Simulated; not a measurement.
Changing the reverse bias V_r: Schottky barrier with interface states (Cowley-Sze model), image lowering and contact resistance. Computed by a small Python program. Command: `OMP_NUM_THREADS=1 python calculate.py 3008452 3008453 out.jsonl pinning sweep`. One thread of a shared host (Intel(R) Xeon(R) Processor @ 2.30GHz), about 0.01 s of CPU time with the checks.

An n-type semiconductor under a metal. The barrier lies between the Schottky-Mott limit phi_M - chi and the Bardeen limit E_g - E_n, E_n being the neutrality level of the interface states; the space-charge term of the full Cowley-Sze expression is left out.

Inputs (values chosen for the exercise, with gap, mass and screening modelled on GaAs): gap E_g = 1.45 eV; electron affinity chi = 4.09 eV; metal work function phi_M = 4.81 eV; neutrality level E_n above the valence band = 1.02 eV; interface-state density D = 1.5e+13 cm^-2 eV^-1; dipole layer thickness delta = 0.25 nm; dipole layer constant eps_i = 4; dielectric constant eps_s = 12.9; electron mass m_e = 0.0654 m_0; valleys M_c = 1; donor density N = 1.5e+15 cm^-3; temperature T = 300 K.

Pinning factor from: interface states.

Constants: e = 1.602176634e-19 C; eps_0 = 8.8541878128e-12 F/m; k_B = 8.617333262e-05 eV/K; m_0 = 9.1093837015e-31 kg; k_B = 1.380649e-23 J/K; h = 6.62607015e-34 J s.

Method:
- S = 1/(1 + e^2 D delta/(eps_i eps_0)); for D per eV, e^2 D is the number e x D in SI units, with 1 cm^-2 = 1e4 m^-2.
- phi_B = S (phi_M - chi) + (1 - S)(E_g - E_n); the hole barrier is E_g - phi_B.
- N_c = 2 M_c (2 pi m_e k_B T/h^2)^(3/2); xi = E_c - E_F solves N = N_c F_1/2(-xi/k_B T) (bisection; full ionisation).
- F_1/2(eta) = (2/sqrt(pi)) int_0^infinity sqrt(x)/(1 + exp(x - eta)) dx, by the trapezoid rule in t = sqrt(x) with step 0.02 up to t = 12 (for eta < -12 by exp(eta) - exp(2 eta)/2^(3/2)).
- V_bi = phi_B - xi; W = sqrt(2 eps_s eps_0 (V_bi + V_r - k_B T/e)/(e N)); field at the metal E_m = e N W/(eps_s eps_0); image lowering sqrt(e E_m/(4 pi eps_s eps_0)).
- A* = 4 pi e m_e M_c k_B^2/h^3 (a simple valley count); J_s = A* T^2 exp(-phi/k_B T).
- J_0 uses phi_B; the reverse current uses phi_B less the image lowering, times 1 - exp(-V_r/k_B T).

One run for each value; columns: (1) reverse bias V_r (V); (2) depletion width W (nm); (3) image lowering (eV); (4) thermionic reverse current (A/cm^2); (5) field E_m (V/cm):
```
(1)     (2)      (3)        (4)        (5)
0.20    819  0.01387  4.939e-06  1.724e+04
0.41    933  0.01481  5.122e-06  1.964e+04
0.84   1131  0.01630  5.427e-06  2.380e+04
1.70   1448  0.01844  5.896e-06  3.047e+04
3.50   1951  0.02141  6.613e-06  4.106e+04
7.20   2707  0.02521  7.661e-06  5.695e+04
15.00  3839  0.03003  9.230e-06  8.078e+04
30.00  5385  0.03556  1.143e-05  1.133e+05
```

Describe and explain the trends.

Over the rows, depletion width W (nm) rises from 819 to 5380 (exponent d ln y / d ln x 0.18 between the first rows and 0.49 between the last); image lowering (eV) rises from 0.0139 to 0.0356 (exponent d ln y / d ln x 0.091 between the first rows and 0.24 between the last); thermionic reverse current (A/cm^2) rises from 4.94e-6 to 1.14e-5 (exponent d ln y / d ln x 0.051 between the first rows and 0.31 between the last). At the high end the exponent of depletion width W is 0.49, close to 0.50: W goes as sqrt(V_bi + V_r). At the high end the exponent of image lowering is 0.24, close to 0.25: the lowering goes as (V_bi + V_r)^(1/4).
